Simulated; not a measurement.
Which input was changed? Model: scattering rates of a carrier in a spherical band by Fermi's golden rule. Computed by a small Python program. Command: `OMP_NUM_THREADS=1 python calculate.py 3001914 3001915 out.jsonl scatter which`. One thread of a shared host (Intel(R) Xeon(R) Processor @ 2.30GHz), about 0.08 s of CPU time with the checks.

For isotropic or elastic processes the rate listed is the momentum relaxation rate; for polar optical scattering the out-scattering rate W and the momentum rate W (1 - (k'/k) <cos>) differ. Transfer to upper valleys is left out, so total rates above their minima (about 0.3 eV in GaAs) are too low.

Inputs (values chosen for the exercise, modelled on CdS):
```
quantity,value,unit
effective mass m,0.202,m_0
non-parabolicity alpha,0.32,1/eV
static permittivity eps_s,8.7,-
high-frequency permittivity eps_inf,5.3,-
density rho,4820,kg/m^3
sound velocity v_l,4330,m/s
acoustic deformation potential D_A,8,eV
optical phonon energy hbar w,38.3,meV
piezoelectric coupling K,0.15,-
ionised impurity density N_I,1.9e+17,1/cm^3
temperature T,77,K
carrier energy E,380,meV
neutral impurity density N_n,4.1e+15,1/cm^3
```

Crystal: polar. Band: Kane. Impurity formula: Brooks-Herring. Further scattering: neutral impurities.

Constants: k_B = 8.617333262e-05 eV/K; eps_0 = 8.8541878128e-12 F/m; k_B = 1.380649e-23 J/K; e = 1.602176634e-19 C; hbar = 1.054571817e-34 J s; m_0 = 9.1093837015e-31 kg; hbar = 6.582119569e-16 eV s.

Method:
- Phonon occupation N_q = 1/(exp(hbar w/(k_B T)) - 1).
- Debye screening by free carriers of density N_I: L_s = sqrt(eps_s eps_0 k_B T/(e^2 N_I)).
- Kane band: hbar^2 k^2/(2 m) = E (1 + alpha E), speed v = hbar k/(m (1 + 2 alpha E)), states per spin, volume and energy g(E) = m k (1 + 2 alpha E)/(2 pi^2 hbar^2); overlap factors are set to 1. Masses are multiplied by m_0 and all formulas are in SI units.
- Acoustic deformation potential (elastic, equipartition, absorption and emission together): 1/tau = 2 pi k_B T D_A^2 g(E)/(hbar rho v_l^2).
- Singly charged impurities, momentum relaxation: 1/tau = N_I e^4 m (1 + 2 alpha E) Phi/(8 pi (eps_s eps_0)^2 hbar^3 k^3), with alpha = 0 for a parabolic band.
- Brooks-Herring: Phi = ln(1 + b) - b/(1 + b), b = 4 k^2 L_s^2.
- Polar optical, unscreened: W = e^2 w (1/eps_inf - 1/eps_s) m (1 + 2 alpha E') ln|(k + k')/(k - k')| / (4 pi eps_0 hbar^2 k), times N_q for absorption (E' = E + hbar w) and N_q + 1 for emission (E' = E - hbar w > 0), with alpha = 0 for a parabolic band; mean cosine of the angle <cos> = (k^2 + k'^2)/(2 k k') - 1/ln|(k + k')/(k - k')|.
- Momentum rate of a polar process: W (1 - (k'/k) <cos>).
- Piezoelectric (elastic, unscreened, momentum relaxation): 1/tau = e^2 K^2 k_B T m (1 + 2 alpha E)/(2 pi eps_s eps_0 hbar^3 k), with alpha = 0 for a parabolic band.
- Neutral impurities (Erginsoy): 1/tau = 20 N_n a_B hbar/m, a_B = 4 pi eps_s eps_0 hbar^2/(m e^2).
- Rates add: 1/tau_m is the sum, and the mean free path is v tau_m.

Problem. One of these inputs alone was changed, within the range given: effective mass m (0.101 to 0.404); sound velocity v_l (2165 to 8660); optical phonon energy hbar w (19.15 to 76.6); carrier energy E (190 to 760). Which one, and to what value?

Results:
```
run,acoustic rate (1/s),mean free path (nm),ionised-impurity rate (1/s)
before,1.803765e+12,39.66996,1.945317e+11
after,2.649193e+12,29.94533,1.818798e+11
```

Solution.

Each candidate set to reproduce acoustic rate, and what it then gives:
```
candidate,range searched,value needed,mean free path (nm),ionised-impurity rate (1/s)
effective mass m (m_0),0.101 to 0.404,0.2610,29.945,1.8188e+11
sound velocity v_l (m/s),2165 to 8660,3573,37.839,1.9453e+11
optical phonon energy hbar w (meV),19.15 to 76.6,no effect,-,-
carrier energy E (meV),190 to 760,612.9,51.844,1.0943e+11
```

Only effective mass m fits every result: it went from 0.202 to 0.261 m_0. The next best candidate, sound velocity v_l, misses one result by 26 %.

Caution: the doping exceeds half the effective density of states of one valley, so Debye screening (where used) and free final states are rough assumptions. Caution: the largest acoustic phonon energy 2 hbar v_l k is not small against k_B T, so equipartition is a rough assumption. Caution: Erginsoy's formula holds for k a_B below about 0.5 and for dopants that stay neutral, which means low temperature; elsewhere it is only a rough constant rate.
